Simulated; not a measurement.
Schottky barriers and band offsets from neutrality levels, step by step. Values are carried at full precision from step to step, so a last printed digit may differ when a step is redone from the rounded ones.

Pinning factor S = 1/(1 + 0.1 (eps - 1)^2); depth of the neutrality level below vacuum PhiN = chi + Eg - EN. Barrier for electrons phi_n = S (WM - PhiN) + (PhiN - chi), for holes phi_p = Eg - phi_n; effective work function PhiN + S (WM - PhiN).

Constants: e^2/(4 pi eps0) = 14.39964547 eV angstrom.

Inputs chosen for the exercise:
```
symbol  value  unit      meaning
Eg1     3.36   eV        gap of material 1, near GaN
chi1    3.37   eV        its electron affinity
eps1    5.37             its optical dielectric constant
EN1     2.26   eV        its neutrality level above the valence top
WM      3.96   eV        work function of a metal
Eg2     4.48   eV        gap of material 2, near Ta2O5
chi2    3.31   eV        its electron affinity
eps2    4.95             its optical dielectric constant
EN2     3.53   eV        its neutrality level above the valence top
dl      2.9    angstrom  width of the interface dipole layer
ei      1                its dielectric constant
```

## Barrier of a metal contact

Compare with the Schottky-Mott value WM - chi (S = 1) and full pinning (S = 0).

S = 0.3437
PhiN = 4.470 eV
phi_n = 0.925 eV
phi_p = 2.435 eV
phi_n for S = 1 and S = 0 (eV): 0.590  1.100

The barrier lies 34 % of the way from the pinned to the Schottky-Mott value.

## Band offsets of two materials

Offset of the conduction edges, dEc = Ec(2) - Ec(1) = (chi1 - PhiN1) - (chi2 - PhiN2) + S (PhiN1 - PhiN2), PhiN = chi + Eg - EN, S = 1/(1 + 0.1 (eps - 1)^2) of the material with the wider gap; dEv = Ev(1) - Ev(2) = Eg2 - Eg1 - dEc.

Compare with the affinity rule (S = 1) and aligned neutrality levels (S = 0).

PhiN1, PhiN2 (eV): 4.470  4.260

S = 0.3906
dEc = -0.068 eV
dEv = 1.188 eV
dEc for S = 1 and S = 0 (eV): 0.060  -0.150

As a gate insulator on material 1, material 2 should offer 1 eV at each edge; it fails at the conduction edge (smaller barrier -0.07 eV, for electrons).

## The density of gap states that S implies

S and PhiN are those of material 1, from the metal contact. In the picture of a dipole layer, S = 1/(1 + 4 pi (e^2/4 pi eps0) D dl/ei) with D states per area and energy. The charge in the gap states is D (WM - PhiN) S electrons missing per area, and the dipole step is (1 - S)(WM - PhiN). 1 angstrom^-2 = 1e16 cm^-2.

D = 3.639e+13 1/(cm^2 eV)
electrons missing from the gap states (negative: in excess) = -6.38e+12 cm^-2
dipole step = -0.335 eV

A surface holds about 1e15 atoms per cm^2, so 0.6 % of an electron per atom makes this step.

## Checks

- Offset for S = 1 against the difference of the affinities (eV): both 0.060.

A small program; command `OMP_NUM_THREADS=1 python calculate.py 1880048 1880049 out.jsonl`; about 0.01 s on one thread of a shared Intel(R) Xeon(R) Processor @ 2.30GHz.
